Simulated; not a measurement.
Competing polymorphs of an oxide film: bulk, surface, grain-boundary, dopant and field terms: one step, computed by a small program.

Phases: monoclinic m (reference), polar orthorhombic o, tetragonal t. Free energies per formula unit (f.u.); 1 J/m^2 x angstrom^3/nm = 6.241509 meV.

Task: Free energies of the grain. Area per volume: A = 3/R for a sphere; G = b + gamma Omega A.

Inputs (values chosen for the exercise, of the order of those of hafnia and zirconia):
```
quantity                       value        unit
surface energy of m             3.15       J/m^2
surface energy of o             2.59       J/m^2
surface energy of t             2.53       J/m^2
volume per formula unit Omega   34.1  angstrom^3
grain radius R                   7.3          nm
temperature T                    700           K
```

Geometry: free particles.

b (meV/f.u.): m 0.00, o 32.36, t 9.60

Give: area per volume A; G less G(m); G(o) - G(m); G(t) - G(o).

Result:

area per volume A = 0.4110 1/nm

G less G(m) (meV/f.u.): m 0.00, o -16.62, t -44.63

G(o) - G(m) = -16.62 meV/f.u.

G(t) - G(o) = -28.01 meV/f.u.

The lowest phase is t, by 28.0 meV/f.u. over o, whereas the bulk terms alone favour m. Caution: this is an equilibrium ranking; real films often keep the phase that nucleates first on cooling from t.
